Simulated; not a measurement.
Worked calculation: photoconductance decay in a wafer: bulk and surface recombination modes, and iron detection by pair splitting. Computed by a small Python program that keeps every step. Command: `OMP_NUM_THREADS=1 python calculate.py 3112613 3112614 out.jsonl pcd walk`. One thread of a shared host (Intel(R) Xeon(R) Processor @ 2.30GHz), about 0.01 s of CPU time with the checks. Intermediate numbers are printed to about 6 digits and carried at full precision; extremes and crossings named in words are read from the listed rows.

Both faces of the wafer have the same S; injection is low and all coefficients are constant. x runs from -W/2 to W/2.

Inputs (values chosen for the exercise, modelled on p-type silicon):
```
quantity                                   value         unit
thickness W                                  300   micrometre
diffusivity D                               21.7       cm^2/s
bulk lifetime tau_b without iron              39  microsecond
surface recombination velocity S              60         cm/s
absorption coefficient alpha                 490         1/cm
iron density [Fe]                        1.1e+11       1/cm^3
electron cross section of Fe_i           8.6e-15         cm^2
effective electron cross section of FeB  2.4e-16         cm^2
thermal velocity v_th                    1.1e+07         cm/s
boron density N_A                        8.8e+15       1/cm^3
storage temperature T                        285            K
```

Constants: k_B = 8.617333262e-05 eV/K.

## Newton steps for the first mode

h = S W/(2 D). Solve f(b) = b sin b - h cos b = 0 from b = (pi/2) sqrt(h/(h + pi^2/4)), with f'(b) = (1 + h) sin b + b cos b; four steps.

h = 0.0414747

Steps:
```
step         b  residual f(b)
0     0.201963   -1.19366e-04
1     0.202256    8.43637e-08
2     0.202256              0
3     0.202256              0
4     0.202256              0
```

## Decay rates of the even modes

Even modes cos(a x) obey b tan b = S W/(2 D) with b = a W/2, odd modes sin(a x) obey -b cot b = S W/(2 D); each decays at the rate 1/tau_b + D a^2.

The first four even modes: b, surface rate and decay time:
```
n      b_n  surface rate D a^2 (1/s)  decay time (microsecond)
0  0.20226               3.94531e+03                   33.7994
1  3.15474               9.59851e+05                    1.0147
2  6.28978               3.81547e+06                    0.2603
3  9.42918               8.57481e+06                    0.1163
```

## Effective lifetime

tau_eff is the decay time of the first mode. The surface time is 1/(D a^2) of that mode; shortcuts for it are W/(2 S), W^2/(pi^2 D) and their sum, whose error is sum/surface time - 1.

tau_eff = 33.7994 microsecond

surface time = 253.466 microsecond

W/(2 S) = 250 microsecond

W^2/(pi^2 D) = 4.20226 microsecond

error of the sum = 0.290602 %

tau_eff/tau_b = 0.866651

The surfaces are slow against diffusion, so W/(2 S) is the larger part. tau_eff is within 13 % of tau_b.

## Weights of the modes

Light from one face makes n(x, 0) proportional to exp(-alpha (x + W/2)). Only even modes carry the thickness average: weight c_n = [sin b/b] int n cos(a x) dx / (int cos^2(a x) dx x mean n), with int exp(-alpha (x + W/2)) cos(a x) dx = [alpha cos b (1 - E) + a sin b (1 + E)]/(alpha^2 + a^2), E = exp(-alpha W), and int cos^2 = W/2 + sin(2 b)/(2 a).

weights c_0 to c_5: 0.991105  0.007047  0.001216  0.000354  0.000134  0.000061

## The decay curve

Mean density = sum_n c_n exp(-t/tau_n) over 60 modes; the local decay time is -1/(d ln n/dt).

Decay:
```
t / (W^2/(pi^2 D))  t (microsecond)  mean density/start  local decay time (microsecond)
0.02                        0.08405            0.996230                         24.0932
0.05                        0.21011            0.991298                         26.4593
0.10                        0.42023            0.983768                         28.4605
0.20                        0.84045            0.969891                         30.4768
0.50                        2.10113            0.932258                         32.7878
1.00                        4.20226            0.875346                         33.6602
2.00                        8.40452            0.772911                         33.7969
```

The local decay time goes from 24.1 to 33.8 microsecond against tau_eff = 33.8. Early on higher modes speed the decay, so a fit must start late.

## Iron from pair splitting

Low-injection rates add: 1/tau = 1/tau_eff + v_th sigma [Fe], with sigma of FeB before and of Fe_i after the pairs are split; [Fe] = C (1/tau_after - 1/tau_before), C = 1/(v_th (sigma_i - sigma_FeB)); a 1 % change needs about [Fe] = 0.01 C/tau_eff. The value for FeB is an effective one that includes re-emission from its level.

lifetime with pairs = 33.4709 microsecond

lifetime after splitting = 25.0048 microsecond

factor C = 1.08743e+13 microsecond/cm^3

drop of the lifetime = 25.2938 %

[Fe] for a 1 % change at this tau_eff = 3.21730e+09 1/cm^3

The other recombination paths cancel in the difference of rates, but they set how large the change is: 25 % is easy to see.

## Pairs form again

Association time tau_a = 5.7e5 (T/N_A) exp(0.66 eV/(k_B T)) s with T in K and N_A in 1/cm^3 (an empirical form); the unpaired share is exp(-t/tau_a).

tau_a = 144.262 min

time until 5 % have paired = 443.979 s

time until 99 % have paired = 11.0725 h

Checks made by the program: Newton steps against bracketing (relative difference below 1e-10); sum of 400 weights (relative difference 2e-10).
